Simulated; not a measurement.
Worked calculation: speciation in dilute and buffered hydrofluoric acid, oxide etch rate and bath loading. Computed by a small Python program that keeps every step. Command: `OMP_NUM_THREADS=1 python calculate.py 3120686 3120687 out.jsonl hfetch walk`. One thread of a shared host (Intel(R) Xeon(R) Processor @ 2.30GHz), about 0.01 s of CPU time with the checks. Intermediate numbers are printed to about 7 digits and carried at full precision; extremes and crossings named in words are read from the listed rows.

Concentrations stand for activities, NH4+ and Cl- are spectators, and water ionisation is neglected. H, F and HF2 denote the ions H+, F- and HF2-. The base temperature is 298 K.

Inputs (values chosen for the exercise, of the order of those for thermal oxide at room temperature):

| quantity | value | unit |
|---|---|---|
| HF added | 0.5 | mol/L |
| NH4F added | 0.23 | mol/L |
| HCl added | 0 | mol/L |
| K1 = [H][F]/[HF] | 0.000709 | mol/L |
| K2 = [HF2]/([HF][F]) | 3.71 | L/mol |
| K3 = [H2F2]/[HF]^2 | 2.88 | L/mol |
| rate constant of neutral HF k_a | 15 | nm L/(min mol) |
| rate constant of HF2 k_b | 53 | nm L/(min mol) |
| activation energy | 0.4 | eV |
| temperature error | 1.5 | K |
| oxide removed per wafer | 31 | nm |
| wafer diameter | 30 | cm |
| bath volume | 10 | L |
| wafers processed | 2000 | - |

Constants: k_B = 8.617333262e-05 eV/K.

## One trial

Fluoride balance: [HF] + [F] + 2 [HF2] + 2 [H2F2] = HF added + NH4F added. Acid balance: [H] + [HF] + [HF2] + 2 [H2F2] = HF added + HCl added. For a trial [H], [HF] = [H][F]/K1, and the fluoride balance is a quadratic in [F]. Take pH = 3. The residual is the left side of the acid balance less the right.

[F] = 0.1356024 mol/L

[HF] = 0.1912587 mol/L

[HF2] = 0.09621937 mol/L

[H2F2] = 0.1053501 mol/L

residual = -8.217839e-04 mol/L

The residual is negative, so the pH lies below 3.

## Bisection in pH

Ten halvings of the interval from -1 to 7; a positive residual moves the lower end up.

Steps:

| step | low | high | trial pH | residual (mol/L) |
|---|---|---|---|---|
| 1 | -1.000000 | 7 | 3.000000 | -8.217839e-04 |
| 2 | -1.000000 | 3 | 1.000000 | 3.259920e-01 |
| 3 | 1.000000 | 3 | 2.000000 | 2.025117e-01 |
| 4 | 2.000000 | 3 | 2.500000 | 1.303228e-01 |
| 5 | 2.500000 | 3 | 2.750000 | 7.240842e-02 |
| 6 | 2.750000 | 3 | 2.875000 | 3.746303e-02 |
| 7 | 2.875000 | 3 | 2.937500 | 1.868843e-02 |
| 8 | 2.937500 | 3 | 2.968750 | 9.018054e-03 |
| 9 | 2.968750 | 3 | 2.984375 | 4.118362e-03 |
| 10 | 2.984375 | 3 | 2.992188 | 1.653224e-03 |

## Equilibrium

The root is refined to 1e-13 in pH = -log10 [H].

pH = 2.997409

[F] = 0.1350285 mol/L

[HF] = 0.1915887 mol/L

[HF2] = 0.09597747 mol/L

[H2F2] = 0.1057139 mol/L

The largest share of the fluorine, 29 %, is in the dimer.

## Etch rate

Rate = k_a ([HF] + 2 [H2F2]) + k_b [HF2], an empirical two-term form. Time = oxide/rate; a temperature error changes the rate by exp((E_a/k_B)(1/298 - 1/(298 + error))) - 1.

etch rate = 11.13205 nm/min

share of HF2 in the rate = 45.69512 %

etch time = 167.0851 s

rate change from the temperature error = 8.113638 %

## Trading HF for NH4F at fixed fluoride

Total fluoride is held at HF + NH4F added, without HCl; x is the share added as HF.

Against x:

| x | pH | [F] (mol/L) | [HF] (mol/L) | [HF2] (mol/L) | rate (nm/min) |
|---|---|---|---|---|---|
| 0.05 | 4.960632 | 0.6679497 | 0.0103149 | 0.0255613 | 1.51867 |
| 0.15 | 4.362207 | 0.5514378 | 0.0337787 | 0.0691057 | 4.26786 |
| 0.30 | 3.875737 | 0.3997915 | 0.0750672 | 0.1113416 | 7.51398 |
| 0.40 | 3.626299 | 0.3152689 | 0.1051321 | 0.1229675 | 9.04922 |
| 0.50 | 3.401804 | 0.2429484 | 0.1358513 | 0.1224480 | 10.12208 |
| 0.60 | 3.186015 | 0.1809764 | 0.1663262 | 0.1116752 | 10.80388 |
| 0.75 | 2.840405 | 0.1033036 | 0.2104090 | 0.0806405 | 11.25518 |
| 0.90 | 2.351997 | 0.0400768 | 0.2513335 | 0.0373695 | 11.20835 |
| 1.00 | 1.705244 | 0.0098021 | 0.2725386 | 0.0099111 | 11.03092 |

[HF2] is largest at x = 0.4 and the rate at x = 0.75 among these rows; HF2 needs both HF and F. At its best the mixture etches 1.02 times as fast as HF alone.

## Bath loading

Loading: SiO2 + 6 HF -> 2 H + SiF6(2-) + 2 H2O. With y mol/L of oxide dissolved, 6 y of fluoride is bound and 4 y of acid is used up: the balances use fluoride - 6 y and acid - 4 y. y = wafers x area x thickness x 0.03745 mol/cm^3/volume, one face of each wafer.

oxide dissolved y = 16.41254 mmol/L

pH after loading = 2.982109

rate after loading = 9.476854 nm/min

change of the rate = -14.86877 %

Checks made by the program: charge balance [H] + [NH4] = [F] + [HF2] + [Cl] (relative difference below 1e-10).
